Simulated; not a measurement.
# Interface traps by the conductance method, a continuum of levels: admittance against frequency

MOS capacitor on an n-type substrate; psi is the band bending, negative in depletion; only majority carriers are counted. The traps exchange electrons with the conduction band; their admittance lies in parallel with Cd, and that pair in series with Cox and Rs. w = 2 pi f.

Cox = 3.9 eps0/EOT, LD = sqrt(eps0 eps_r Vt/(q Nd)), u = psi/Vt, Cd = (eps0 eps_r/(sqrt(2) LD)) |exp(u) - 1|/sqrt(exp(u) - u - 1); ns = Nd exp(u); tau = 1/(sn vth ns), Cit = q Dit (Dit per eV). With x = w tau: Gp/w = Cit ln(1 + x^2)/(2 x), Cp = Cd + Cit arctan(x)/x. Z = Rs + 1/(i w Cox) + 1/(Gp + i w Cp); the bridge reads 1/Z = Gm + i w Cm. Ignoring Rs: Gp/w = w Cox^2 Gm/[Gm^2 + w^2 (Cox - Cm)^2].

Inputs (values chosen for the exercise); band and dielectric values close to those of gallium nitride:
- T = 200 K (temperature)
- eps_r = 9.68 (relative permittivity)
- Nd = 1.3e17 cm^-3 (donor density)
- EOT = 1.8 nm (equivalent oxide thickness)
- ps = -0.116 V (band bending psi)
- sn = 8.2e-15 cm^2 (capture cross-section for electrons)
- vth = 2.1e7 cm/s (thermal velocity)
- Dit = 3.1e12 cm^-2 eV^-1 (interface trap density)
- Rs = 0 ohm cm^2 (series resistance times area)

Constants: q = 1.602176634e-19 C, kB = 1.380649e-23 J/K, Vt = kB T/q, eps0 = 8.8541878128e-14 F/cm where lengths are in cm. Results are converted to the units shown.

Results:
```
f (Hz),x,Gp/w (nF/cm^2),Cp (nF/cm^2),Cm (nF/cm^2),Gm/w (nF/cm^2),extracted Gp/w (nF/cm^2)
1e5,0.023511,5.8371,796.82,562.99,2.9138,5.8371
2.2e5,0.051725,12.828,796.46,562.84,6.4052,12.828
4.8e5,0.11285,27.849,794.81,562.12,13.921,27.849
1e6,0.23511,56.830,788.05,559.19,28.541,56.830
5e6,1.1756,183.35,666.08,501.55,100.51,183.35
1.1e7,2.5862,195.86,531.04,425.46,119.38,195.86
2.4e7,5.6427,153.67,423.06,353.36,102.71,153.67
5.2e7,12.226,101.84,360.73,306.85,72.012,101.84
1.1e8,25.862,62.483,329.66,282.58,45.466,62.483
2.5e8,58.778,34.425,313.36,269.76,25.430,34.425
```

Estimate the missing row, f = 2.3e6 Hz.

Computed row:
```
f (Hz),x,Gp/w (nF/cm^2),Cp (nF/cm^2),Cm (nF/cm^2),Gm/w (nF/cm^2),extracted Gp/w (nF/cm^2)
2.3e6,0.54076,117.80,755.54,544.72,60.518,117.80
```

With this row back in the table: Gp/w goes from 5.84 through a maximum of 196 (at f = 1.1e7 Hz among the rows listed) to 34.4 nF/cm^2; the exact peak is 200 nF/cm^2 at 8.42e6 Hz. Cp falls from 797 towards Cd = 300 nF/cm^2 as the traps cease to follow. Among the rows the measured Gm/w is largest at 1.1e7 Hz.

A small program, about 0.01 s, one thread, Intel Xeon 2.30GHz (shared host): `OMP_NUM_THREADS=1 python calculate.py 2030032 2030033 out.jsonl`

Timing: the run behind this needed under 0.01 s of wall time on one thread of Intel Xeon at 2.3 GHz. The machine was shared with other jobs.
